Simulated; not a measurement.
What moves the results: virtual-crystal alloy A(1-x)B(x) in sp3s* tight binding. A value that a table varies takes the place of the one given here.

sp3s* tight binding, nearest neighbours only: anion (a) at 0, cation (c) at a/4 (1,1,1), orbitals s, px, py, pz, s* on each; k in units of 2 pi/a. With phases e_j = exp(i (pi/2) k.n_j) for n = (1,1,1), (1,-1,-1), (-1,1,-1), (-1,-1,1): g0 = (e1+e2+e3+e4)/4, g1 = (e1+e2-e3-e4)/4, g2 = (e1-e2+e3-e4)/4, g3 = (e1-e2-e3+e4)/4. The diagonal holds the levels Esa, Epa, Exa (s*) and Esc, Epc, Exc. Anion-cation block: <sa|sc> = Vss g0; <sa|xc> = Vsapc g1; <xa|sc> = -Vscpa g1; <xa|xc> = Vxx g0; <xa|yc> = <ya|xc> = Vxy g3, <xa|zc> = <za|xc> = Vxy g2, <ya|zc> = <za|yc> = Vxy g1; <s*a|xc> = Vxapc g1; <xa|s*c> = -Vpaxc g1; y and z take g2 and g3 in place of g1; s-s* and s*-s* vanish.

Virtual crystal: a(x) = (1 - x) aA + x aB (Vegard); the six levels are averaged linearly; the seven couplings follow Harrison's rule, V(x) a(x)^2 = (1 - x) V_A aA^2 + x V_B aB^2. No spin-orbit coupling and no disorder. Gaps are measured from the top of the valence band at Gamma; the Delta value is the minimum on (kx,0,0) for kx from 0.5 to 1.

Parameters, chosen for this exercise (A near a published set for GaP, B for GaAs; such sets place X and L only to about 0.5 eV; not measured data): aA = 5.452 angstrom (lattice constant of A); aB = 5.658 angstrom (of B); pA = (-8.084, 1.129, -2.204, 4.114, 8.548, 7.207, -7.488, 2.157, 5.154, 4.292, 6.314, 4.672, 5.107) eV (order Esa, Epa, Esc, Epc, Exa, Exc, Vss, Vxx, Vxy, Vsapc, Vscpa, Vxapc, Vpaxc); pB = (-8.372, 1.042, -2.667, 3.661, 8.623, 6.75, -6.476, 1.949, 5.098, 4.487, 5.803, 4.855, 4.8) eV (the same for B); x = 0.57 (fraction of B).

## Gaps across the alloy

Bowing b from E(x) = (1 - x) E(0) + x E(1) - b x (1 - x), taken at x = 0.5.

Gaps (eV):

| x | a (angstrom) | Gamma | Delta | L |
|---|---|---|---|---|
| 0.000 | 5.4520 | 2.9020 | 2.3560 | 2.4032 |
| 0.125 | 5.4778 | 2.7248 | 2.3120 | 2.3114 |
| 0.250 | 5.5035 | 2.5502 | 2.2687 | 2.2202 |
| 0.375 | 5.5293 | 2.3781 | 2.2260 | 2.1295 |
| 0.500 | 5.5550 | 2.2084 | 2.1840 | 2.0394 |
| 0.625 | 5.5808 | 2.0411 | 2.1425 | 1.9500 |
| 0.750 | 5.6065 | 1.8763 | 2.1016 | 1.8613 |
| 0.875 | 5.6322 | 1.7137 | 2.0613 | 1.7733 |
| 1.000 | 5.6580 | 1.5535 | 2.0216 | 1.6861 |

bowing (eV): Gamma 0.077, Delta 0.019, L 0.021

The lowest valley changes from the Delta line to L near x = 0.12 and from L to Gamma near x = 0.78 (linear estimate between rows). The bowing is +0.077 (Gamma), +0.019 (Delta) and +0.021 eV (L); a positive value means that the gap sags below the straight line. The virtual crystal leaves out the part of the bowing that comes from disorder and bond relaxation, and this model places the Delta and L valleys only roughly, so crossings, or their absence, can differ from those of the real alloy.

## Two ways to average the couplings

The gaps with the 1/a^2 rule and with a plain linear average of all thirteen parameters.

Gaps (eV):

| x | Gamma | Delta | L | Gamma, linear | Delta, linear | L, linear |
|---|---|---|---|---|---|---|
| 0.10 | 2.7600 | 2.3208 | 2.3298 | 2.7666 | 2.3224 | 2.3328 |
| 0.25 | 2.5502 | 2.2687 | 2.2202 | 2.5637 | 2.2721 | 2.2266 |
| 0.50 | 2.2084 | 2.1840 | 2.0394 | 2.2261 | 2.1884 | 2.0479 |
| 0.75 | 1.8763 | 2.1016 | 1.8613 | 1.8893 | 2.1049 | 1.8677 |
| 0.90 | 1.6815 | 2.0533 | 1.7558 | 1.6877 | 2.0549 | 1.7589 |

At x = 0.5 the two rules differ by -17.7 (Gamma), -4.4 (Delta) and -8.5 meV (L), with lattice constants 3.78 % apart: in terms of bowing, b = 4 times the sag at x = 0.5, the rule adds +0.071, +0.018 and +0.034 eV. The ends x = 0 and 1 are the same under both rules.

## Composition and lattice constants

Gaps of the alloy. Each row changes one parameter from the base and keeps the others.

Results:

| case | gap Gamma (eV) | gap Delta (eV) | gap L (eV) | kx of the Delta minimum |
|---|---|---|---|---|
| base | 2.1144 | 2.1607 | 1.9893 | 1.000 |
| x = 0.62 | 2.0478 | 2.1442 | 1.9536 | 1.000 |
| aA = 5.343 angstrom | 2.1074 | 2.1583 | 1.9858 | 1.000 |
| aB = 5.545 angstrom | 2.1231 | 2.1631 | 1.9935 | 1.000 |

The largest shifts from the base row, up to three for each result and ties (the steps differ in size, so this ranks the rows, not the parameters). gap Gamma (eV): x -0.0667, aB +0.0087, aA -0.0071. gap Delta (eV): x -0.0165, aA -0.0024, aB +0.0024. gap L (eV): x -0.0357, aB +0.0042, aA -0.0035. kx of the Delta minimum: unchanged at the printed digits by x, aA and aB. The lattice constants enter only through the weights of the couplings.

A small program: `OMP_NUM_THREADS=1 python calculate.py 1482264 1482265 out.jsonl`; about 0.09 s, one thread, shared Intel(R) Xeon(R) Processor @ 2.30GHz.
